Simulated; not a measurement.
Transient enhanced diffusion after implantation: plus-n interstitials, dissolving clusters and loss to the surface. Changing the anneal (peak) temperature T. Computed by a small Python program. Command: `OMP_NUM_THREADS=1 python calculate.py 3017296 3017297 out.jsonl ted sweep`. One thread of a shared host (Intel(R) Xeon(R) Processor @ 2.30GHz), about 0.01 s of CPU time with the checks.

The implant leaves n Q interstitials in clusters at depth R_p. While clusters last they hold the free interstitials at a supersaturation S = C_I/C_I*; interstitials drain to the surface, and the part f_I of the dopant diffusion that uses interstitials speeds up in proportion to S.

Inputs (values chosen for the exercise, modelled on boron in silicon):

| quantity | value | unit |
|---|---|---|
| dopant prefactor D0 | 0.816 | cm^2/s |
| dopant activation energy E | 3.49 | eV |
| interstitial share f_I of the diffusion | 1 | - |
| prefactor of D_I C_I* | 1.4e+26 | 1/(cm s) |
| activation energy of D_I C_I* | 4.96 | eV |
| prefactor S0 of the supersaturation | 5e-05 | - |
| energy E_S of the supersaturation | 1.5 | eV |
| implant dose Q | 7.7e+13 | 1/cm^2 |
| interstitials kept per ion n | 1.2 | - |
| depth of the damage R_p | 100 | nm |
| surface recombination length L_s | 2.9 | nm |
| starting width of the dopant profile sigma_0 | 11 | nm |
| hold time t | 490 | s |

Anneal: isothermal.

Constants: k_B = 8.617333262e-05 eV/K.

Method:
- D* = D0 exp(-E/(k_B T)); D_I C_I* = P0 exp(-E_I/(k_B T)); S = 1 + S0 exp(E_S/(k_B T)); flux to the surface J = D_I C_I* (S - 1)/(R_p + L_s); D/D* = f_I S + (1 - f_I)/S, taking vacancies as depleted to 1/S. 1 nm = 1e-7 cm.
- Temperatures in kelvin are T(C) + 273.15.
- Isothermal: T is constant for the time t. Integrate dN/dt = -J while N > 0 from N = n Q, and d(Dt)/dt = D* (D/D*) while N > 0, D* afterwards; sigma^2 = sigma_0^2 + 2 (Dt).

One run for each value:

| anneal (peak) temperature T (C) | budget (Dt) with the transient (cm^2) | budget without it (cm^2) | final width sigma (nm) | share of interstitials left |
|---|---|---|---|---|
| 700 | 9.8886e-13 | 3.3711e-16 | 17.85 | 0.99565 |
| 750 | 3.1548e-12 | 2.5765e-15 | 27.42 | 0.96733 |
| 800 | 9.0387e-12 | 1.6292e-14 | 43.92 | 0.79668 |
| 850 | 2.1955e-11 | 8.7422e-14 | 67.17 | 0.00000 |
| 900 | 1.1853e-11 | 4.0651e-13 | 49.92 | 0.00000 |
| 1000 | 9.7721e-12 | 6.1190e-12 | 45.56 | 0.00000 |
| 1050 | 2.2560e-11 | 2.0358e-11 | 68.07 | 0.00000 |
| 1100 | 6.3432e-11 | 6.2055e-11 | 113.17 | 0.00000 |

Give the missing row, anneal (peak) temperature T (C) = 950.

Computed row; columns: (1) anneal (peak) temperature T (C); (2) budget (Dt) with the transient (cm^2); (3) budget without it (cm^2); (4) final width sigma (nm); (5) share of interstitials left:
```
(1)         (2)         (3)    (4)      (5)
950  7.9843e-12  1.6670e-12  41.45  0.00000
```

Interpolating between the two neighbouring rows (linearly) misses most in budget without it (cm^2), by 96 %. Over the rows, budget (Dt) with the transient (cm^2) lies between 9.89e-13 and 6.34e-11 without a single trend; budget without it (cm^2) rises from 3.37e-16 to 6.21e-11; final width sigma (nm) lies between 17.9 and 113 without a single trend. The ratio of the budgets falls from 2930 to 1.02. The budget passes a maximum: below it the clusters outlast the anneal, above it they are gone sooner and at a higher T, where each interstitial moves the dopant less (E is below E_I); at the highest T the equilibrium part takes over and the budget can rise again.

Caution (all rows): a constant S is a simplification: real clusters ripen, so S falls during the anneal; extrinsic diffusion, dopant clustering and the effect of the surface on the dopant profile are ignored.

Extremes, crossings and ranges named in words are read from the listed rows.
